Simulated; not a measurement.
Worked calculation: sublimation growth of silicon carbide: vapour species, transport through an inert gas, growth rate and heat balance. Computed by a small Python program that keeps every step. Command: `OMP_NUM_THREADS=1 python calculate.py 3120036 3120037 out.jsonl pvt walk`. One thread of a shared host (Intel(R) Xeon(R) Processor @ 2.30GHz), about 0.01 s of CPU time with the checks. Intermediate numbers are printed to about 6 digits and carried at full precision; extremes and crossings named in words are read from the listed rows.

One-dimensional transport from source to seed; both surfaces are in equilibrium with SiC and carbon. Silicon is in excess in the vapour, so the carbon flux sets the growth. Molar volume of SiC 12.47 cm^3/mol; masses 28.09, 68.18 and 52.11 g/mol for Si, Si2C and SiC2.

Inputs (values chosen for the exercise, of the order of those over SiC in contact with graphite):
```
quantity                             value      unit
A(Si)                                12.82         -
B(Si)                                27500         K
A(Si2C)                               14.9         -
B(Si2C)                              34150         K
A(SiC2)                              15.15         -
B(SiC2)                              34090         K
seed temperature T                    2400         K
source less seed temperature            29         K
gap L                                  5.9        cm
inert gas pressure p                  6300        Pa
diffusivity at 273 K and 1e5 Pa       0.14    cm^2/s
temperature exponent of D             1.61         -
sticking coefficient alpha             0.2         -
thermal conductivity of the crystal   0.16  W/(cm K)
heat released per mole of SiC          564    kJ/mol
boule length                           3.1        cm
```

Constants: k_B = 1.380649e-23 J/K; u = 1.6605390666e-27 kg; N_A = 6.02214076e+23 1/mol.

## Vapour at seed and source

log10(p_i/Pa) = A_i - B_i/T. Si/C = (p_Si + 2 p_Si2C + p_SiC2)/(p_Si2C + 2 p_SiC2); the carbon carried is p_Si2C + 2 p_SiC2.

pressures at the seed (Pa): Si 22.9968, Si2C 4.6863, SiC2 8.8274

pressures at the source (Pa): Si 31.5115, Si2C 6.9297, SiC2 13.0442

Si/C in the vapour at the seed = 1.84399

total at the source = 51.4854 Pa

ratio of carbon carried, source over seed = 1.47791

Si is the main species at the seed.

## Transport and growth rate

D = D0 (T_m/273)^n (1e5/p) at the mean temperature T_m. Flux of species i: J_i = (p_source - p_seed)/(R_d + R_i), R_d = k_B T_m L/D, R_i = 2 sqrt(2 pi m_i k_B T_m)/alpha for the two surfaces. Growth rate = (J_Si2C + 2 J_SiC2) V_m/N_A. Excess silicon = (J_Si + 2 J_Si2C + J_SiC2)/(J_Si2C + 2 J_SiC2) - 1.

D = 74.2878 cm^2/s

R_d/R_i for SiC2 = 196.659

fluxes (1/(cm^2 s)): Si 3.20410e+15, Si2C 8.42446e+14, SiC2 1.58466e+15

growth rate = 0.00299056 mm/h

excess silicon per SiC grown = 0.613667

time for the boule at this rate = 10365.9 h

Diffusion through the gas limits the rate. These fluxes carry 0.61 silicon atoms per SiC beyond what growth needs; they must escape or react with the walls, and the source is left rich in carbon.

## Self-heating of the growth face

The heat of growth q = rate x heat/V_m must flow back through the boule and raises its face by q h/k. With the back of the boule held at T, the face sits at T + x where x = q(T + x, dT - x) h/k; other heat flows are left out.

heat of growth at the first rate = 0.00375719 W/cm^2

rise of the face x = 0.0726453 K

rate with self-heating = 0.00298439 mm/h

loss of rate = 0.206415 %

## Pressure as the throttle

The formulas are those given above.

Against the inert gas pressure:
```
p (Pa)   D (cm^2/s)  R_d/R_i for SiC2  rate (mm/h)
10      4.68013e+04       3.12158e-01  4.41205e-01
30      1.56004e+04       9.36474e-01  3.00863e-01
100     4.68013e+03       3.12158e+00  1.42425e-01
300     1.56004e+03       9.36474e+00  5.68758e-02
1000    4.68013e+02       3.12158e+01  1.83342e-02
3000    1.56004e+02       9.36474e+01  6.24439e-03
10000   4.68013e+01       3.12158e+02  1.88769e-03
30000   1.56004e+01       9.36474e+02  6.30615e-04
80000   5.85016e+00       2.49726e+03  2.36643e-04
```

The exponent d ln(rate)/d ln p is -0.35 between the first rows and -1.00 between the last; R_d equals R_i at p = 32 Pa. At 8e4 Pa the rate is 0.013 of that at 1000 Pa, which is why a high pressure can hold growth back during heat-up. Rows with p below a few times 51 Pa, the vapour pressure of the source, are outside the dilute model.

Checks made by the program: small-dT limit of the rate against the derivative of the pressures (relative difference 6e-06).
